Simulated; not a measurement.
Inside a calculation. Model: thermodynamics of metal silicides: hull, first phase, silicon consumed, nucleation and stability against SiO2. Computed by a small Python program that keeps every step. Command: `OMP_NUM_THREADS=1 python calculate.py 3018347 3018348 out.jsonl silphase walk`. One thread of a shared host (Intel(R) Xeon(R) Processor @ 2.30GHz), about 0.01 s of CPU time with the checks. Intermediate numbers are printed to about 7 digits and carried at full precision; extremes and crossings named in words are read from the listed rows.

Entropies of formation of the solids are neglected, so heats stand for free energies. Si fractions: M5Si3 0.3750, MSi 0.5000, MSi2 0.6667.

Inputs (values chosen for the exercise, for a model metal): heat of formation of M5Si3 = -19.4 kJ/mol atoms; heat of formation of MSi = -17 kJ/mol atoms; heat of formation of MSi2 = -26.2 kJ/mol atoms; molar volume of M = 9.55 cm^3/mol; molar volume of Si = 12.06 cm^3/mol; Si fraction x_e at the lowest liquidus = 0.55; metal thickness t = 10 nm; silicon available t_Si = 82 nm; dG of SiO2 at 900 K per mole of O2 = -750 kJ/mol; dG of the oxide of M at 900 K per mole of O2 = -432 kJ/mol.

Phases: M5Si3, MSi, MSi2.

volumes of the three phases per mole of M (cm^3/mol): [13.5, 16.9, 24]

resistivities of the three phases (microohm cm): [35, 27, 18]

## Which phases are stable

A phase is stable if it lies below every straight line between a phase on its left and one on its right (M and Si at zero). Distance = its heat less the lowest such line, negative for a stable phase.

distance to the lowest tie line (kJ/mol atoms): M5Si3 -4.66250, MSi 5.31429, MSi2 -14.86667

Unstable against decomposition into neighbours: MSi.

## First phase

Effective heat of formation: at the interface the mixture has the Si fraction x_e; the limiting element scales the heat, H_eff = H x_e/x if x_e < x, H (1 - x_e)/(1 - x) otherwise. The rule names the most negative as the first phase; its restriction to congruently melting phases is left out here.

H_eff (kJ/mol atoms): M5Si3 -13.968, MSi -15.300, MSi2 -21.615

most negative H_eff = -21.615 kJ/mol atoms

The rule picks MSi2, ahead of MSi by 6.3 kJ/mol. The rule is empirical and ignores nucleation barriers.

## Thickness, silicon consumed, volume change, sheet resistance

Per phase M_a Si_b, for ample silicon (not limited to t_Si): silicide thickness = t V/V_M; silicon consumed = t (b/a) V_Si/V_M; net volume change = V/(V_M + (b/a) V_Si) - 1; the top surface lies (silicide thickness - silicon consumed) above the old interface; sheet resistance = resistivity/thickness.

Films:
```
phase  thickness (nm)  Si consumed (nm)  volume change (%)  top above old interface (nm)  sheet resistance (ohm)
M5Si3        14.13613           7.57696          -19.57584                      6.559162                24.75926
MSi          17.69634          12.62827          -21.79547                      5.068063                15.25740
MSi2         25.13089          25.25654          -28.71993                     -0.125654                 7.16250
```

silicon consumed by MSi = 12.62827 nm

sheet resistance of MSi = 15.25740 ohm

For a given sheet resistance the silicon consumed goes as resistivity x (b/a)/V: M5Si3 1.56, MSi 1.60, MSi2 1.50. It is least for MSi2, which matters on shallow junctions and thin silicon. All three reactions shrink the total volume.

## End state on a thin silicon layer

Overall Si fraction x0 = (t_Si/V_Si)/(t_Si/V_Si + t/V_M). In equilibrium the two stable phases that bracket x0 share the atoms by the lever rule.

overall Si fraction x0 = 0.8665486

End state: MSi2 + Si

share of atoms in the Si-richer phase = 0.5996459

## Metal on SiO2

Per mole of O2: M + SiO2 -> oxide of M + (1/b) M_a Si_b has dG = G(oxide of M) - G(SiO2) + ((a + b)/b) H for each silicide; without silicide the last term is absent.

dG without silicide = 318 kJ/mol O2

dG with silicide (kJ/mol O2): M5Si3 266.2667, MSi 284.0000, MSi2 278.7000

lowest dG = 266.2667 kJ/mol O2

The metal is stable on SiO2 (a tie line joins them), which helps in self-aligned silicide steps; adhesion to the oxide is then often poor.

## First phase against the interface composition

The formulas are those given above.

H_eff (kJ/mol atoms):
```
x_e       M5Si3     MSi     MSi2  first phase
0.10   -5.17333   -3.40   -3.930        M5Si3
0.20  -10.34667   -6.80   -7.860        M5Si3
0.30  -15.52000  -10.20  -11.790        M5Si3
0.36  -18.62400  -12.24  -14.148        M5Si3
0.42  -18.00320  -14.28  -16.506        M5Si3
0.48  -16.14080  -16.32  -18.864         MSi2
0.54  -14.27840  -15.64  -21.222         MSi2
0.60  -12.41600  -13.60  -23.580         MSi2
0.66  -10.55360  -11.56  -25.938         MSi2
0.75   -7.76000   -8.50  -19.650         MSi2
```

Each phase is a triangle with its apex at its own composition. In order of x_e the first phase is M5Si3, then MSi2. On either side of all three the ranking is that of H/x (Si-poor) or H/(1 - x) (Si-rich).

Checks made by the program: conservation of silicon atoms (relative difference below 1e-10).
